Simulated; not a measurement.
Changing the correlation length Lambda: low-temperature mobility of a two-dimensional electron gas with static screening. Computed by a small Python program. Command: `OMP_NUM_THREADS=1 python calculate.py 3004239 3004240 out.jsonl twodeg sweep`. One thread of a shared host (Intel(R) Xeon(R) Processor @ 2.30GHz), about 0.04 s of CPU time with the checks.

One subband is filled, the gas is degenerate and scatters at the Fermi circle; one permittivity serves on both sides of the interface. All formulas are in SI units, masses times m_0. Piezoelectric and polar phonons are left out, and n_s is taken as set by a gate, independent of N_i.

Inputs (values chosen for the exercise, modelled on a GaAs heterojunction):
```
quantity                                        value    unit
in-plane mass m                                0.0656     m_0
mass across the layer m_z                      0.0654     m_0
permittivity eps                                 12.7       -
valley degeneracy g_v                               1       -
sheet density n_s                             1.2e+12  1/cm^2
depletion charge N_d                          3.5e+10  1/cm^2
roughness height Delta                           0.61      nm
remote charge density N_i                     7.3e+11  1/cm^2
distance d of the charges from the interface       16      nm
density rho                                      5320  kg/m^3
sound velocity v_l                               5260     m/s
deformation potential D_A                          11      eV
temperature T                                      40       K
```

Wave function: ideal sheet. Roughness spectrum: Gaussian.

Constants: m_0 = 9.1093837015e-31 kg; e = 1.602176634e-19 C; eps_0 = 8.8541878128e-12 F/m; hbar = 1.054571817e-34 J s; k_B = 1.380649e-23 J/K.

Method:
- k_F = sqrt(2 pi n_s/g_v); E_F = hbar^2 k_F^2/(2 m); q_TF = g_v m e^2/(2 pi eps eps_0 hbar^2); Fang-Howard parameter b = [12 m_z e^2 (N_d + 11 n_s/32)/(eps eps_0 hbar^2)]^(1/3), mean depth 3/b; effective field F = e (N_d + n_s/2)/(eps eps_0).
- Form factors of a sheet of zero thickness: G(q) = 1, P(q) = exp(-q d). Dielectric function eps(q) = 1 + q_TF G(q)/q, with q = 2 k_F sin(theta/2).
- Roughness: <|U|^2> = (e F)^2 S(q), S = pi Delta^2 Lambda^2 exp(-q^2 Lambda^2/4).
- 1/tau_t = (m/(pi hbar^3)) int_0^pi (1 - cos theta) <|U|^2>/eps(q)^2 dtheta; the quantum rate 1/tau_q drops the factor (1 - cos theta); 200 Gauss-Legendre points in s with theta = pi s^2, s from 0 to 1; mu = e tau_t/m.
- Remote charges: <|U|^2> = N_i [e^2 P(q)/(2 eps eps_0 q)]^2.
- Unscreened deformation potential in equipartition: 1/tau = m D_A^2 k_B T I/(rho v_l^2 hbar^3), I = int |psi|^4 dz = 3 b/16 for the Fang-Howard function (used for both wave-function options); mu = e tau/m. Bloch-Grueneisen temperature T_BG = 2 hbar v_l k_F/k_B.
- At the Fermi circle the rates add, so 1/mu is the sum; sheet resistance 1/(n_s e mu); mean free path hbar k_F mu/e; the quantum time adds the rates 1/tau_q, with the isotropic acoustic rate e/(m mu).

One run for each value; columns: (1) correlation length Lambda (nm); (2) roughness mobility (cm^2/(V s)); (3) tau_t/tau_q, roughness; (4) mobility mu (cm^2/(V s)); (5) remote-charge mobility (cm^2/(V s)):
```
(1)           (2)     (3)         (4)         (5)
0.50   1.7794e+06   0.778  2.9723e+05  8.8722e+05
0.86   6.1913e+05   0.782  2.2637e+05  8.8722e+05
1.50   2.2244e+05   0.795  1.3702e+05  8.8722e+05
2.60   9.6152e+04   0.839  7.5743e+04  8.8722e+05
4.50   6.7360e+04   1.011  5.6664e+04  8.8722e+05
7.70   1.2860e+05   1.927  9.4529e+04  8.8722e+05
13.00  4.3457e+05   5.563  1.9594e+05  8.8722e+05
23.00  1.5673e+06  16.352  2.9066e+05  8.8722e+05
40.00  5.9322e+06  46.361  3.3659e+05  8.8722e+05
```

Over the rows, roughness mobility (cm^2/(V s)) goes from 1.78e6 through a minimum among these rows, 67400 at 4.50, to 5.93e6; tau_t/tau_q, roughness rises from 0.778 to 46.4 (exponent d ln y / d ln x 0.0098 between the first rows and 1.9 between the last); mobility mu (cm^2/(V s)) goes from 297000 through a minimum among these rows, 56700 at 4.50, to 337000. At the low end the exponent of roughness mobility is -1.95, close to -2: short roughness, S proportional to Lambda^2. Roughness scatters most when k_F Lambda is of order 1, that is near Lambda = 3.6 nm: shorter roughness averages out, longer roughness deflects only through small angles.

Caution (all rows): E_F exceeds 1.1 (hbar^2 e^2 F^2/2 m_z)^(1/3), of the order of the first subband spacing (1.75 times that in a triangular well, less with self-consistent band bending), so a second subband may fill.

Extremes, crossings and ranges named in words are read from the listed rows.
